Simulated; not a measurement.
From ratio -V_in/V_out back to metal thickness d: time-domain thermoreflectance: layered heat flow under a modulated pulse train, and what the signal ratio measures. Computed by a small Python program. Command: `OMP_NUM_THREADS=1 python calculate.py 3111178 3111179 out.jsonl tdtr inv`. One thread of a shared host (Intel(R) Xeon(R) Processor @ 2.30GHz), about 0.5 s of CPU time with the checks.

Pulses repeat at 80 MHz; heat is laid down at the surface, all layers are isotropic, and the film is in perfect contact with the substrate.

Inputs (values chosen for the exercise, modelled on aluminium on GaN): metal conductivity = 120 W/(m K); metal heat capacity = 2.42 MJ/(m^3 K); boundary conductance G under the metal = 140 MW/(m^2 K); film thickness = 7.9 nm; film conductivity = 4.2 W/(m K); film heat capacity = 1.7 MJ/(m^3 K); substrate conductivity kappa = 192 W/(m K); substrate heat capacity C = 2.61 MJ/(m^3 K); modulation frequency f = 1 MHz; spot radius w (1/e^2, pump and probe) = 15 micrometre; delay t = 250 ps.

Stack: metal, film, substrate.

Method:
- For radial wave number k and angular frequency W each layer has u = sqrt(4 pi^2 k^2 + i W C/kappa) and gamma = kappa u. Surface impedance from below: Z = 1/gamma for the substrate; a layer of thickness L maps Z to (Z + tanh(u L)/gamma)/(1 + gamma Z tanh(u L)); a boundary adds 1/G.
- Response per absorbed watt H(W) = 2 pi int_0^(2/w) Z(k, W) exp(-pi^2 k^2 w^2) k dk by 20 Gauss-Legendre points.
- Signal: X + iY = sum_(m = -M..M) H(2 pi (f + m f_r)) exp(i 2 pi m f_r t) exp(-pi (m/M)^2 x 4), f_r = 80 MHz, M = 4000, with H(-W) the complex conjugate of H(W); V_in = X, V_out = Y, ratio = -V_in/V_out.

Question. A run gave the result below. Find the metal thickness d, known to lie between 90 and 120 nm.

ratio -V_in/V_out = 5.079703

Answer.

Each step takes the trial c = (a f_b - b f_a)/(f_b - f_a), f being the result less the target and a, b, c the logarithms of the listed values; c replaces end b, the old b replaces a if the sign of f changed, and otherwise f_a is halved.

Scan of the range:
```
metal thickness d (nm)  ratio -V_in/V_out
90.0                              5.47141
94.4                              5.28977
99.1                              5.11200
104.0                             4.94244
109.0                             4.78413
114.0                             4.63901
120.0                             4.48038
```

False position (Illinois rule, in the logarithm of the input) inside the bracket:
```
step    end a    end b    trial  ratio -V_in/V_out
1      99.100  104.000  100.015            5.07917
2      99.100  100.015   99.985            5.08022
3     100.015   99.985  100.000            5.07970
4      99.985  100.000  100.000            5.07970
```

Ratio -V_in/V_out falls at every point of a 13-point scan of the range (every second point is shown), so one value fits; it is bracketed by 99.1 and 104. Answer: metal thickness d = 100.00 nm.
